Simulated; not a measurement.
From one set of inputs to another, one input at a time: diffusion-limited precipitation (Ham) of oxygen in silicon, with curvature and internal gettering. Computed by a small Python program. Command: `OMP_NUM_THREADS=1 python calculate.py 3009543 3009544 out.jsonl oxyprecip ladder`. One thread of a shared host (Intel(R) Xeon(R) Processor @ 2.30GHz), about 0.04 s of CPU time with the checks.

N equal spheres grow from a supersaturated solution; each draws the steady flux of an isolated sphere, and the matrix concentration C falls as they grow.

The inputs printed are set A. Inputs not listed in the table keep their values of set A, so the rows need not describe a real material.

Inputs (values chosen for the exercise, modelled on interstitial oxygen and iron in Czochralski silicon):

| quantity | value | unit |
|---|---|---|
| oxygen concentration C0 | 8.9e+17 | 1/cm^3 |
| solubility prefactor | 9.6e+22 | 1/cm^3 |
| solubility energy | 1.52 | eV |
| diffusion prefactor | 0.14 | cm^2/s |
| diffusion energy | 2.54 | eV |
| oxygen density in the precipitate C_p | 4.6e+22 | 1/cm^3 |
| interface energy gamma | 0.59 | J/m^2 |
| precipitate density N | 3.2e+09 | 1/cm^3 |
| starting radius r0 | 4.4 | nm |
| temperature T | 1050 | C |
| time t | 13 | h |
| metal diffusion prefactor | 0.0012 | cm^2/s |
| metal diffusion energy | 0.657 | eV |
| gettering temperature T_g | 500 | C |

Constants: k_B = 8.617333262e-05 eV/K; k_B = 1.380649e-23 J/K.

Method:
- C* and D are prefactor x exp(-energy/(k_B T)); S = C0/C*; capillary length l = 2 gamma/(C_p k_B T); critical radius r_c = l/ln S (strain ignored).
- Temperatures in kelvin are T(C) + 273.15.
- dr/dt = D (C - C* exp(l/r))/(C_p r), C = C0 - (4 pi/3) N C_p (r^3 - r0^3), integrated adaptively (tolerance 1e-10); oxygen precipitated = C0 - C, its share of the excess = (C0 - C)/(C0 - C*).
- The precipitates act as perfect sinks: tau_g = 1/(4 pi N r D_m) with r after the time t, D_m = prefactor x exp(-energy/(k_B T_g)); mean spacing N^(-1/3).

Each row keeps all changes above it:

| input moved | from | to | radius r (nm) | critical radius r_c (nm) | gettering time tau_g (s) |
|---|---|---|---|---|---|
| set A | - | - | 63.29 | 0.8059 | 63 |
| starting radius r0 (nm) | 4.4 | 0.95 | 63.15 | 0.8059 | 63 |
| oxygen concentration C0 (1/cm^3) | 8.9e+17 | 1.1e+18 | 71.29 | 0.7186 | 56 |
| solubility prefactor (1/cm^3) | 9.6e+22 | 1.1e+23 | 70.43 | 0.7724 | 56 |
| time t (h) | 13 | 0.58 | 15.43 | 0.7724 | 257 |
| interface energy gamma (J/m^2) | 0.59 | 0.35 | 15.59 | 0.4582 | 255 |
| precipitate density N (1/cm^3) | 3200000000 | 420000000 | 15.59 | 0.4582 | 1941 |

Which inputs carry the difference?

Radius r goes from 63.3 to 15.6, a factor 0.246 in all. The largest single move comes from time t (a factor 0.219). Critical radius r_c goes from 0.806 to 0.458, a factor 0.569 in all. The largest single move comes from interface energy gamma (a factor 0.593), and solubility prefactor works against it (a factor 1.07). Gettering time tau_g goes from 62.8 to 1940, a factor 30.9 in all. The largest single move comes from precipitate density N (a factor 7.62). The single moves hold for this order of the switches; the total does not depend on the order.

Caution (all rows): one size class, no nucleation, no strain and no self-interstitials: real distributions coarsen, and the sinks work only while the metal is supersaturated.

Extremes, crossings and ranges named in words are read from the listed rows.
